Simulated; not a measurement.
# Non-radiative capture by multiphonon emission, one effective mode, step by step

A worked calculation. Computed by a small Python program that keeps every step. Command: `OMP_NUM_THREADS=1 python calculate.py 3013284 3013285 out.jsonl capture walk`. One thread of a shared host (Intel(R) Xeon(R) Processor @ 2.30GHz), about 0.01 s of CPU time with the checks. Intermediate numbers are printed to about 6 digits and carried at full precision; extremes and crossings named in words are read from the listed rows.

The initial state (free carrier plus empty centre) lies dE above the final state; both have the same frequency and are displaced by dQ.

Inputs (values chosen for the exercise, with mass, screening and phonons like those of AlN): energy released dE = 0.828 eV; phonon energy hbar omega = 104 meV; Huang-Rhys factor S = 4.45; electron-phonon coupling W = 0.007 eV/(u^(1/2) angstrom); cell volume V = 1010 angstrom^3; degeneracy g = 1; broadening b = 87 meV; carrier mass m = 0.314 m_0; dielectric constant eps = 8.35; temperature T = 200 K; defect density N_t = 1e+16 cm^-3.

Centre: attractive.

Constants: hbar^2/u = 4.18015928e-03 eV angstrom^2; k_B = 8.617333262e-05 eV/K; hbar = 6.582119569e-16 eV s; Ry = 13.605693123 eV; k_B = 1.380649e-23 J/K; m_0 = 9.1093837015e-31 kg.

## Geometry of the two curves

dQ = sqrt(2 S (hbar^2/u)/hbar omega); relaxation energy lambda = S hbar omega; phonons needed P = dE/hbar omega; classical barrier E_b = (dE - lambda)^2/(4 lambda); occupation n = 1/(exp(hbar omega/k_B T) - 1).

dQ = 0.598101 u^(1/2) angstrom

lambda = 0.4628 eV

P = 7.96154

classical barrier E_b = 0.0720457 eV

occupation n = 0.00240080

dE exceeds lambda: the inverted case usual for deep centres, in which the curves cross on the far side of the initial minimum.

## Phonon weights near resonance

Huang-Rhys weight for a net emission of p phonons: L_p = exp(-S (2n + 1)) ((n + 1)/n)^(p/2) I_p(2 S sqrt(n (n + 1))), I_p the modified Bessel function. M_p = sum_m w_m <m_i|Q|(m + p)_f>^2 with Q counted from the final minimum and Boltzmann weights w_m for m = 0..24; <m_i|Q|k_f> = sqrt((hbar^2/u)/(2 hbar omega)) [sqrt(k) <m|k-1> + sqrt(k+1) <m|k+1>], with overlaps of oscillators displaced by d = sqrt(2 S) summed on 1500 points from -16 to 16 + d. The delta function is a Gaussian of standard deviation b at dE - p hbar omega.

Weights:
```
p        L_p  M_p (u angstrom^2)  Gaussian (1/eV)
5   0.169583           0.0683937      8.70633e-03
6   0.125934           0.0621074      2.93406e-01
7   0.080182           0.0474740      2.36865e+00
8   0.044679           0.0312758      4.58070e+00
9   0.022132           0.0180819      2.12208e+00
10  0.009868           0.0093057      2.35500e-01
11  0.004000           0.0043124      6.26065e-03
```

## Capture coefficient before scaling

C_0 = V (2 pi/hbar) g W^2 sum_p M_p Gaussian_p. The sum runs over the seven p from round(P) - 3 to round(P) + 3; 1 angstrom^3 = 1e-24 cm^3.

sum_p M_p Gaussian_p = 0.315122 u angstrom^2/eV

C_0 = 1.48871e-10 cm^3/s

## Scaled coefficient, cross-section and lifetime

Sommerfeld factor of an attractive centre: s(k) = 2 pi nu/(1 - exp(-2 pi nu)), nu = sqrt(Ry*/E), Ry* = Ry m/eps^2, averaged over (2/sqrt(pi)) sqrt(x) exp(-x) dx with x = E/k_B T = t^2 (trapezoid, t to 6 in steps of 0.01). C = s C_0; v = sqrt(3 k_B T/m); sigma = C/v; tau = 1/(C N_t).

Sommerfeld factor s = 13.3708

capture coefficient C = 1.99052e-09 cm^3/s

thermal velocity v = 1.70180e+07 cm/s

cross-section sigma = 1.16966e-16 cm^2

capture time = 5.02382e-08 s

## Quantum against classical capture

C_0 = V (2 pi/hbar) g W^2 sum_p M_p Gaussian_p. Here the sum runs over all p. Classical (Marcus) form: replace the sum by Q_c^2 exp(-E_b/k_B T)/sqrt(4 pi lambda k_B T), Q_c = dQ (dE + lambda)/(2 lambda). The last column is -k_B d ln C_0/d(1/T) from this row and the one above.

Against temperature:
```
T (K)  C_0, quantum (cm^3/s)  C_0, classical (cm^3/s)  Sommerfeld factor  activation energy (eV)
97               1.48495e-10              2.69238e-13            19.1956                       -
180              1.48688e-10              1.05181e-11            14.0932             2.35388e-05
300              1.51322e-10              5.22262e-11            10.9224             6.80988e-04
480              1.61205e-10              1.17408e-10             8.6483             4.36138e-03
720              1.77068e-10              1.71317e-10             7.0835             1.16471e-02
1100             1.95098e-10              2.07006e-10             5.7687             1.74149e-02
1500             2.03419e-10              2.17098e-10             4.9801             1.48471e-02
```

At 97.0 K the quantum value is 550 times the classical one: C_0 comes from tunnelling out of the lowest level and hardly depends on T. At 1500 K the ratio is 0.94. The largest apparent activation energy is 0.017 eV against the classical barrier of 0.072 eV; a barrier below one phonon energy gives no activated range. The measured coefficient is C = s C_0, and s changes by a factor 0.26 over these rows, so C changes by 0.36 where C_0 changes by 1.4.

Checks made by the program: Bessel formula against the sum over overlaps (relative difference below 1e-10).
